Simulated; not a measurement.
# Worked calculation: charge stability of a double quantum dot, constant-interaction model with a charge sensor

A small program, `OMP_NUM_THREADS=1 python calculate.py 2470010 2470011 out.jsonl`; Intel Xeon 2.30GHz, shared host, one thread, about 0.01 s. Printed values are rounded.

Capacitance matrix C = [[C1, -Cm], [-Cm, C2]], C1 = G1 + X1 + Cm + L1, C2 = G2 + X2 + Cm + L2. Gate charges n1 = (G1 V1 + X1 V2)/q, n2 = (X2 V1 + G2 V2)/q. The state (N1, N2) has U = (1/2) d^T E d with d = (N1 - n1, N2 - n2) and E = q^2 C^(-1). Leads at 0 V; no tunnel coupling, spin or level spacing. The sensor reads s1 <N1> + s2 <N2>.

Parameters, values chosen for the exercise: gate 1 to dot 1 G1 = 4.6 aF; gate 2 to dot 2 G2 = 5.4 aF; gate 2 to dot 1 X1 = 1.4 aF; gate 1 to dot 2 X2 = 1.3 aF; between the dots Cm = 3.3 aF; dot 1 to leads and ground L1 = 30 aF; dot 2 to leads and ground L2 = 29 aF; sensor weight of dot 1 s1 = 0.51; sensor weight of dot 2 s2 = 0.22; temperature T = 0.76 K; voltage of gate 1 V1 = 17.9 mV; voltage of gate 2 V2 = 6.11 mV.

Constants: q = 1.602176634e-19 C, kB = 1.380649e-23 J/K, Vt = kB T/q. Results are converted to the units shown.

## Charging energies and lever arms

E = q^2 C^(-1) holds EC1, EC2 on the diagonal and ECm off it; the lever arms are A = C^(-1) [[G1, X1], [X2, G2]] (row: dot, column: gate).

C (aF):

|  | 1 | 2 |
|---|---|---|
| 1 | 39.3 | -3.3 |
| 2 | -3.3 | 39 |

E (meV):

|  | 1 | 2 |
|---|---|---|
| 1 | 4.105959 | 0.347427 |
| 2 | 0.347427 | 4.137543 |

lever arms (eV/V):

|  | 1 | 2 |
|---|---|---|
| 1 | 0.1207050 | 0.0475881 |
| 2 | 0.0435468 | 0.1424882 |

gate charges: n1 0.5673157, n2 0.3511723

ECm is 8.43 % of the geometric mean of EC1 and EC2.

## Energies and occupation of the charge states

U for N1, N2 = 0, 1, 2; p is proportional to exp(-U/kB T), normalised over these nine states.

| state | U (meV) | p |
|---|---|---|
| (0,0) | 0.98509 | 0.0022755 |
| (0,1) | 1.40377 | 0.0000038 |
| (0,2) | 5.95999 | 0.0000000 |
| (1,0) | 0.58668 | 0.9977124 |
| (1,1) | 1.35279 | 0.0000083 |
| (1,2) | 6.25644 | 0.0000000 |
| (2,0) | 4.29424 | 0.0000000 |
| (2,1) | 5.40778 | 0.0000000 |
| (2,2) | 10.65885 | 0.0000000 |

mean charges: <N1> 0.9977207, <N2> 0.0000121
sensor signal = 0.5088402

The ground state is (1,0), 0.398 meV (6.08 kB T) below (0,0).

## Triple points

The states (0,0), (1,0), (0,1) meet where E n = (EC1/2, EC2/2), and (1,1), (1,0), (0,1) where E n = (EC1/2 + ECm, EC2/2 + ECm); the gate voltages follow from n.

gate charges:

|  | n1 | n2 |
|---|---|---|
| electron point | 0.4609675 | 0.4612928 |
| hole point | 0.5390325 | 0.5387072 |

gate voltages (mV):

|  | V1 | V2 |
|---|---|---|
| electron point | 12.83004 | 10.59781 |
| hole point | 15.00969 | 12.36997 |

distance between the points = 2.809159 mV

The line between the two points is the (1,0)-(0,1) transition, where an electron moves from dot to dot.
